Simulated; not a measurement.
Charge stability of a double quantum dot, constant-interaction model with a charge sensor: one step of the calculation.

Capacitance matrix C = [[C1, -Cm], [-Cm, C2]], C1 = G1 + X1 + Cm + L1, C2 = G2 + X2 + Cm + L2. Gate charges n1 = (G1 V1 + X1 V2)/q, n2 = (X2 V1 + G2 V2)/q. The state (N1, N2) has U = (1/2) d^T E d with d = (N1 - n1, N2 - n2) and E = q^2 C^(-1). Leads at 0 V; no tunnel coupling, spin or level spacing. The sensor reads s1 <N1> + s2 <N2>.

Task. Charging energies and lever arms. E = q^2 C^(-1) holds EC1, EC2 on the diagonal and ECm off it; the lever arms are A = C^(-1) [[G1, X1], [X2, G2]] (row: dot, column: gate).

Inputs (values chosen for the exercise): gate 1 to dot 1 G1 = 5.4 aF; gate 2 to dot 2 G2 = 7.2 aF; gate 2 to dot 1 X1 = 1.4 aF; gate 1 to dot 2 X2 = 0.96 aF; between the dots Cm = 11 aF; dot 1 to leads and ground L1 = 41 aF; dot 2 to leads and ground L2 = 42 aF; voltage of gate 1 V1 = 34.6 mV; voltage of gate 2 V2 = 2.55 mV.

Constants: q = 1.602176634e-19 C. Results are converted to the units shown.

Wanted: C; E; lever arms; gate charges.

Result.

C (aF):
```
      1      2
1  58.8    -11
2   -11  61.16
```

E (meV):
```
       1      2
1  2.820  0.507
2  0.507  2.711
```

lever arms (eV/V):
```
        1       2
1  0.0981  0.0474
2  0.0333  0.1263
```

gate charges: n1 1.188, n2 0.322

ECm is 18.3 % of the geometric mean of EC1 and EC2.

Computed by a small program: `OMP_NUM_THREADS=1 python calculate.py 2470015 2470016 out.jsonl`, one thread of a shared Intel Xeon 2.30GHz, about 0.01 s for the whole run.
